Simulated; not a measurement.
# Repeaters on a long line

k repeaters of size h (resistance R0/h, input and output capacitance h C0 each) cut the line into k parts: t = k [0.69 (R0/h)(c Lr/k + 2 h C0) + 0.38 r c (Lr/k)^2 + 0.69 r (Lr/k) h C0]. The best size is h = sqrt(R0 c/(r C0)) for any k. Switched capacitance c Lr + 2 k h C0.

Values chosen for this exercise:
```
symbol,value,unit,meaning
R0,19000,ohm,resistance of a unit repeater
C0,0.11,fF,input capacitance of a unit repeater
Lr,660,um,length of the long line
```

r = 1219.45 ohm/um
c = 0.0256305 fF/um

The same in every row: best h = 1.905.

Results:
```
k	t at best h (ps)	t at h/2 (ps)	capacitance at best h (fF)	capacitance at h/2 (fF)
1	5409	5467	17.34	17.13
6	1112	1171	19.43	18.17
13	668.3	726.4	22.37	19.64
32	486.8	545.0	30.33	23.62
42	477.1	535.3	34.52	25.72
59	490.6	548.8	41.65	29.28
85	538.8	597.0	52.55	34.73
127	639.8	698.0	70.15	43.53
```

Estimate the missing row, k = 21.

Computed row:
```
k	t at best h (ps)	t at h/2 (ps)	capacitance at best h (fF)	capacitance at h/2 (fF)
21	539.7	597.9	25.72	21.32
```

With this row back in the table: The delay goes from 5410 through a minimum of 477 (at k = 42 among the rows listed) to 640 ps; the continuous optimum is k = Lr sqrt(0.38 r c/(1.38 R0 C0)) = 42.4. At the best row, halving their size costs 12.2 % in delay and saves 25.5 % of the switched capacitance.

Computed by a small program: `OMP_NUM_THREADS=1 python calculate.py 2100095 2100096 out.jsonl`, one thread of a shared Intel Xeon 2.30GHz, about 0.01 s for the whole run.
